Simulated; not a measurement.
Polytypes and stacking faults of a tetrahedral semiconductor in an axial Ising model with couplings up to third neighbours. From splitting width d back to J1. Computed by a small Python program. Command: `OMP_NUM_THREADS=1 python calculate.py 3024435 3024436 out.jsonl polytype inv`. One thread of a shared host (Intel(R) Xeon(R) Processor @ 2.30GHz), about 0.02 s of CPU time with the checks.

Each double layer has s = +1 or -1 for the sense of its stacking step; E per pair of atoms = E0 - sum_n J_n <s_i s_(i+n)>, n = 1, 2, 3. Hexagonality h = (1 - <s_i s_(i+1)>)/2.

Inputs (values chosen for the exercise, of the order of those of GaN for J, a, G and the gaps): J2 = -0.391 meV/pair; J3 = 0.11 meV/pair; basal lattice constant a = 3.19 angstrom; shear modulus G = 119 GPa; Poisson ratio nu = 0.27.

Host polytype: 2H.

fault coefficients k_n, rows I1, I2, E, columns J1, J2, J3:
```
[[-2, 4, -6],
 [-4, 4, -4],
 [-6, 4, -6]]
```

Constants: 1 eV/angstrom^2 = 16.02176634 J/m^2.

Method. Faults in 2H: the sequences I1 (+), I2 (++), E (+++) are put between perfect repeats; k_n = (layers x C_n of the host) - sum_i s_i s_(i+n). gamma = sum k_n J_n/A, A = (sqrt 3/2) a^2; 1 meV/angstrom^2 = 16.02177 mJ/m^2. Screw line, bounded by the I2 fault of energy gamma: b = a, partials b_p = a/sqrt 3; d = G b_p^2 (2 - 3 nu)/(8 pi gamma (1 - nu)). One partial is driven off by the shear stress gamma/b_p along its Burgers vector.

Task: A run gave the result below. Find the J1, known to lie between -9.3 and -4.1 meV/pair.

splitting width d = 8.449313 nm

Result:

Each step takes the trial c = (a f_b - b f_a)/(f_b - f_a), f being the result less the target; c replaces end b, the old b replaces a if the sign of f changed, and otherwise f_a is halved.

Scan of the range:
```
J1 (meV/pair)  splitting width d (nm)
-9.30                          4.0917
-8.43                          4.5406
-7.57                          5.0930
-6.70                          5.8078
-5.83                          6.7560
-4.97                          8.0561
-4.10                         10.0035
```

False position (Illinois rule) inside the bracket:
```
step     end a     end b     trial  splitting width d (nm)
1     -4.97000  -4.10000  -4.79432                 8.38572
2     -4.10000  -4.79432  -4.76702                 8.43937
3     -4.10000  -4.76702  -4.75859                 8.45607
4     -4.76702  -4.75859  -4.76200                 8.44931
5     -4.75859  -4.76200  -4.76200                 8.44931
```

Splitting width d rises at every point of a 13-point scan of the range (every second point is shown), so one value fits; it is bracketed by -4.97 and -4.10. Answer: J1 = -4.762 meV/pair.
